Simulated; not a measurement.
What moves the results: virtual-crystal alloy A(1-x)B(x) in sp3s* tight binding. A value that a table varies takes the place of the one given here.

sp3s* tight binding, nearest neighbours only: anion (a) at 0, cation (c) at a/4 (1,1,1), orbitals s, px, py, pz, s* on each; k in units of 2 pi/a. With phases e_j = exp(i (pi/2) k.n_j) for n = (1,1,1), (1,-1,-1), (-1,1,-1), (-1,-1,1): g0 = (e1+e2+e3+e4)/4, g1 = (e1+e2-e3-e4)/4, g2 = (e1-e2+e3-e4)/4, g3 = (e1-e2-e3+e4)/4. The diagonal holds the levels Esa, Epa, Exa (s*) and Esc, Epc, Exc. Anion-cation block: <sa|sc> = Vss g0; <sa|xc> = Vsapc g1; <xa|sc> = -Vscpa g1; <xa|xc> = Vxx g0; <xa|yc> = <ya|xc> = Vxy g3, <xa|zc> = <za|xc> = Vxy g2, <ya|zc> = <za|yc> = Vxy g1; <s*a|xc> = Vxapc g1; <xa|s*c> = -Vpaxc g1; y and z take g2 and g3 in place of g1; s-s* and s*-s* vanish.

Virtual crystal: a(x) = (1 - x) aA + x aB (Vegard); the six levels are averaged linearly; the seven couplings follow Harrison's rule, V(x) a(x)^2 = (1 - x) V_A aA^2 + x V_B aB^2. No spin-orbit coupling and no disorder. Gaps are measured from the top of the valence band at Gamma; the Delta value is the minimum on (kx,0,0) for kx from 0.5 to 1.

Parameters, chosen for this exercise (A near a published set for GaAs, B for GaP; such sets place X and L only to about 0.5 eV; not measured data):
```
symbol  value                                                                                           unit      meaning
aA      5.656                                                                                           angstrom  lattice constant of A
aB      5.451                                                                                           angstrom  of B
pA      (-8.366, 1.038, -2.652, 3.681, 8.582, 6.723, -6.456, 1.961, 5.072, 4.498, 5.767, 4.826, 4.808)  eV        order Esa, Epa, Esc, Epc, Exa, Exc, Vss, Vxx, Vxy, Vsapc, Vscpa, Vxapc, Vpaxc
pB      (-8.117, 1.127, -2.197, 4.105, 8.496, 7.184, -7.486, 2.158, 5.126, 4.262, 6.309, 4.638, 5.076)  eV        the same for B
x       0.63                                                                                                      fraction of B
```

## Gaps across the alloy

Bowing b from E(x) = (1 - x) E(0) + x E(1) - b x (1 - x), taken at x = 0.5.

Gaps (eV):
```
x      a (angstrom)   Gamma   Delta       L
0.000        5.6560  1.5561  2.0597  1.7022
0.125        5.6304  1.7157  2.0941  1.7881
0.250        5.6048  1.8775  2.1289  1.8745
0.375        5.5791  2.0416  2.1644  1.9616
0.500        5.5535  2.2081  2.2003  2.0491
0.625        5.5279  2.3771  2.2369  2.1371
0.750        5.5023  2.5485  2.2741  2.2255
0.875        5.4766  2.7224  2.3119  2.3143
1.000        5.4510  2.8988  2.3503  2.4034
```

bowing (eV): Gamma 0.077, Delta 0.019, L 0.015

The lowest valley changes from Gamma to L near x = 0.25 and from L to the Delta line near x = 0.87 (linear estimate between rows). The bowing is +0.077 (Gamma), +0.019 (Delta) and +0.015 eV (L); a positive value means that the gap sags below the straight line. The virtual crystal leaves out the part of the bowing that comes from disorder and bond relaxation, and this model places the Delta and L valleys only roughly, so crossings, or their absence, can differ from those of the real alloy.

## Two ways to average the couplings

The gaps with the 1/a^2 rule and with a plain linear average of all thirteen parameters.

Gaps (eV):
```
x      Gamma   Delta       L  Gamma, linear  Delta, linear  L, linear
0.10  1.6836  2.0872  1.7709         1.6898         2.0885     1.7739
0.25  1.8775  2.1289  1.8745         1.8906         2.1318     1.8809
0.50  2.2081  2.2003  2.0491         2.2259         2.2043     2.0575
0.75  2.5485  2.2741  2.2255         2.5620         2.2771     2.2319
0.90  2.7574  2.3195  2.3321         2.7640         2.3210     2.3351
```

At x = 0.5 the two rules differ by -17.8 (Gamma), -4.0 (Delta) and -8.4 meV (L), with lattice constants 3.62 % apart: in terms of bowing, b = 4 times the sag at x = 0.5, the rule adds +0.071, +0.016 and +0.034 eV. The ends x = 0 and 1 are the same under both rules.

## Composition and lattice constants

Gaps of the alloy. Each row changes one parameter from the base and keeps the others.

Results:
```
case                 gap Gamma (eV)  gap Delta (eV)  gap L (eV)  kx of the Delta minimum
base                         2.3839          2.2384      2.1407                    1.000
x = 0.68                     2.4522          2.2532      2.1760                    1.000
aA = 5.769 angstrom          2.3770          2.2363      2.1374                    1.000
aB = 5.56 angstrom           2.3922          2.2404      2.1446                    1.000
```

The largest shifts from the base row, up to three for each result and ties (the steps differ in size, so this ranks the rows, not the parameters). gap Gamma (eV): x +0.0683, aB +0.0083, aA -0.0069. gap Delta (eV): x +0.0148, aA -0.0021, aB +0.0020. gap L (eV): x +0.0353, aB +0.0039, aA -0.0033. kx of the Delta minimum: unchanged at the printed digits by x, aA and aB. The lattice constants enter only through the weights of the couplings. L and Delta lie within 0.15 eV, closer than these parameter sets can order them.

Computed by a small Python program: `OMP_NUM_THREADS=1 python calculate.py 1480794 1480795 out.jsonl` (the numbers bound the seed that draws the inputs); one thread of a shared host (Intel(R) Xeon(R) Processor @ 2.30GHz), about 0.07 s for the whole set of steps.
